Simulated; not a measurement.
# Crystal pulling from the melt: segregation, interface stability, heat balance and point-defect regime, step by step

A worked calculation. Computed by a small Python program that keeps every step. Command: `OMP_NUM_THREADS=1 python calculate.py 3010148 3010149 out.jsonl pull walk`. One thread of a shared host (Intel(R) Xeon(R) Processor @ 2.30GHz), about 0.01 s of CPU time with the checks. Intermediate numbers are printed to about 5 digits and carried at full precision; extremes and crossings named in words are read from the listed rows.

A dilute solute; steady pulling with a flat interface unless it is found unstable.

Inputs (values chosen for the exercise, modelled on aluminium in silicon):
```
quantity                         value          unit
equilibrium coefficient k0       0.002             -
initial melt concentration C0  6.9e+18        1/cm^3
diffusivity in the melt D      0.00033        cm^2/s
kinematic viscosity nu          0.0032        cm^2/s
crystal rotation                     2           rpm
pull rate V                       0.43        mm/min
gradient in the melt G_L            17          K/cm
solid conductivity k_S            21.2       W/(m K)
melt conductivity k_L             62.5       W/(m K)
latent heat per volume L          4130        J/cm^3
melting point T_m                 1685             K
interface energy gamma            0.45         J/m^2
frozen fraction g                 0.42             -
critical ratio xi_c               0.13  mm^2/(min K)
```

Loss from the melt surface: none.

Constants: k_B = 1.380649e-23 J/K.

## Boundary layer and effective coefficient

delta = 1.61 D^(1/3) nu^(1/6) omega^(-1/2), omega = 2 pi rpm/60; k_eff = k0/[k0 + (1 - k0) exp(-V delta/D)] (Burton, Prim and Slichter); the melt at the interface is enriched by k_eff/k0.

boundary layer delta = 933.24 micrometre

V delta/D = 0.20267

k_eff = 0.0024482

enrichment at the interface = 1.2241

k_eff has moved 0.0 % of the way from k0 to 1. A 10 % ripple of V gives striations of 2.02 % in C_s, since d ln k_eff/d ln V = (1 - k_eff) V delta/D.

## Concentration at the frozen fraction g

Axial profile: C_s = k_eff C0 (1 - g)^(k_eff - 1); bulk melt C_L = C_s/k_eff. Usable fraction: the g at which C_s has changed by 30 % from its first value (0.99 at most).

C_s = 2.9087e+16 1/cm^3

C_L = 1.1881e+19 1/cm^3

usable fraction = 0.23126

C_s rises along the crystal.

## Heat balance and the ratio V/G

k_S G_S = k_L G_L + L V; the largest rate for this G_S, with G_L = 0, is k_S G_S/L. Voronkov: the crystal grows vacancy-rich if V/G_S > xi_c and interstitial-rich if below; at fixed G_L the neutral rate solves V = xi_c G_S(V).

gradient in the solid G_S = 64.079 K/cm

largest rate = 1.9736 mm/min

V/G_S = 0.067104 mm^2/(min K)

neutral pull rate = 1.1274 mm/min

V/G_S is 0.52 xi_c: interstitials survive and can form dislocation loops. Latent heat makes up 22 % of the flux.

## Constitutional supercooling

Liquidus slope per concentration (van 't Hoff): |m| = k_B T_m^2 (1 - k0)/L. Solute gradient at the interface: G_C = (V/D) C_s (1 - k0)/k0. Constitutional supercooling sets in when |m| G_C > G_L. Critical C_s from the equality.

|m| = 9.4725e-21 K cm^3

|m| G_C = 0.29858 K/cm

critical C_s = 1.6561e+18 1/cm^3

ratio |m| G_C/G_L = 0.017564

The interface is stable by this test, with a margin of 57.

## Morphological stability

Liquidus slope per concentration (van 't Hoff): |m| = k_B T_m^2 (1 - k0)/L. Solute gradient at the interface: G_C = (V/D) C_s (1 - k0)/k0. Constitutional supercooling sets in when |m| G_C > G_L. Mullins-Sekerka for a thick solute layer: a ripple of wave number w grows if S(w) = -Gam w^2 - G* + |m| G_C (w* - V/D)/(w* - (1 - k0) V/D) > 0, Gam = gamma T_m/L, G* = (k_S G_S + k_L G_L)/(k_S + k_L), w* = V/(2D) + sqrt((V/(2D))^2 + w^2). The critical C_s is that at which the maximum of S over w is zero.

critical C_s, Mullins-Sekerka = 2.8190e+18 1/cm^3

wavelength at onset = 3986.1 micrometre

ratio to the constitutional value = 1.7022

The full theory allows 1.70 times more solute: the weighted gradient G* replaces G_L, and capillarity and lateral diffusion help. At g the interface is stable. Caution: the onset wavelength exceeds the stirred boundary layer, so flow cuts off the solute field assumed in this theory.

## Along the crystal

Axial profile: C_s = k_eff C0 (1 - g)^(k_eff - 1); bulk melt C_L = C_s/k_eff.

Axial profile:
```
g     C_s (1/cm^3)  C_s/C_s(0)  the same for k0, no loss  C_s over constitutional limit  C_s over Mullins-Sekerka limit
0.00    1.6893e+16       1.000                     1.000                        0.01020                         0.00599
0.20    2.1105e+16       1.249                     1.249                        0.01274                         0.00749
0.40    2.8120e+16       1.665                     1.665                        0.01698                         0.00998
0.60    4.2138e+16       2.494                     2.495                        0.02544                         0.01495
0.75    6.7343e+16       3.986                     3.989                        0.04066                         0.02389
0.85    1.1210e+17       6.636                     6.641                        0.06769                         0.03976
0.92    2.0986e+17      12.423                    12.437                        0.12672                         0.07444
0.97    5.5828e+17      33.048                    33.100                        0.33711                         0.19804
```

C_s changes by a factor 33.0 up to g = 0.97, against 33.1 for k0 without loss. Neither limit is reached.

Checks made by the program: the striation formula against a difference (relative difference below 1e-10).
